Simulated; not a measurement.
From growth rate back to inert gas pressure p: sublimation growth of silicon carbide: vapour species, transport through an inert gas, growth rate and heat balance. Computed by a small Python program. Command: `OMP_NUM_THREADS=1 python calculate.py 3120483 3120484 out.jsonl pvt inv`. One thread of a shared host (Intel(R) Xeon(R) Processor @ 2.30GHz), about 0.01 s of CPU time with the checks.

One-dimensional transport from source to seed; both surfaces are in equilibrium with SiC and carbon. Silicon is in excess in the vapour, so the carbon flux sets the growth. Molar volume of SiC 12.47 cm^3/mol; masses 28.09, 68.18 and 52.11 g/mol for Si, Si2C and SiC2.

Inputs (values chosen for the exercise, of the order of those over SiC in contact with graphite):
```
quantity                         value    unit
A(Si)                             12.8       -
B(Si)                            27520       K
A(Si2C)                          14.89       -
B(Si2C)                          34130       K
A(SiC2)                          15.15       -
B(SiC2)                          34050       K
seed temperature T                2580       K
source less seed temperature        48       K
gap L                              1.4      cm
diffusivity at 273 K and 1e5 Pa   0.12  cm^2/s
temperature exponent of D         1.66       -
sticking coefficient alpha           1       -
boule length                       3.3      cm
```

Constants: k_B = 1.380649e-23 J/K; u = 1.6605390666e-27 kg; N_A = 6.02214076e+23 1/mol.

Method:
- log10(p_i/Pa) = A_i - B_i/T.
- D = D0 (T_m/273)^n (1e5/p) at the mean temperature T_m. Flux of species i: J_i = (p_source - p_seed)/(R_d + R_i), R_d = k_B T_m L/D, R_i = 2 sqrt(2 pi m_i k_B T_m)/alpha for the two surfaces. Growth rate = (J_Si2C + 2 J_SiC2) V_m/N_A.
- Excess silicon = (J_Si + 2 J_Si2C + J_SiC2)/(J_Si2C + 2 J_SiC2) - 1.

Task: A run gave the result below. Find the inert gas pressure p, known to lie between 5600 and 10000 Pa.

growth rate = 0.2056091 mm/h

Result:

Each step takes the trial c = (a f_b - b f_a)/(f_b - f_a), f being the result less the target and a, b, c the logarithms of the listed values; c replaces end b, the old b replaces a if the sign of f changed, and otherwise f_a is halved.

Scan of the range:
```
inert gas pressure p (Pa)  growth rate (mm/h)
5600                                 0.222959
6170                                 0.202458
6790                                 0.184050
7480                                 0.167138
8240                                 0.151776
9080                                 0.137780
10000                                0.125141
```

False position (Illinois rule, in the logarithm of the input) inside the bracket:
```
step    end a    end b    trial  growth rate (mm/h)
1     5600.00  6170.00  6078.76            0.205483
2     5600.00  6078.76  6071.59            0.205724
3     6078.76  6071.59  6075.00            0.205609
4     6071.59  6075.00  6075.00            0.205609
```

Growth rate falls at every point of a 13-point scan of the range (every second point is shown), so one value fits; it is bracketed by 5600 and 6170. Answer: inert gas pressure p = 6075 Pa.
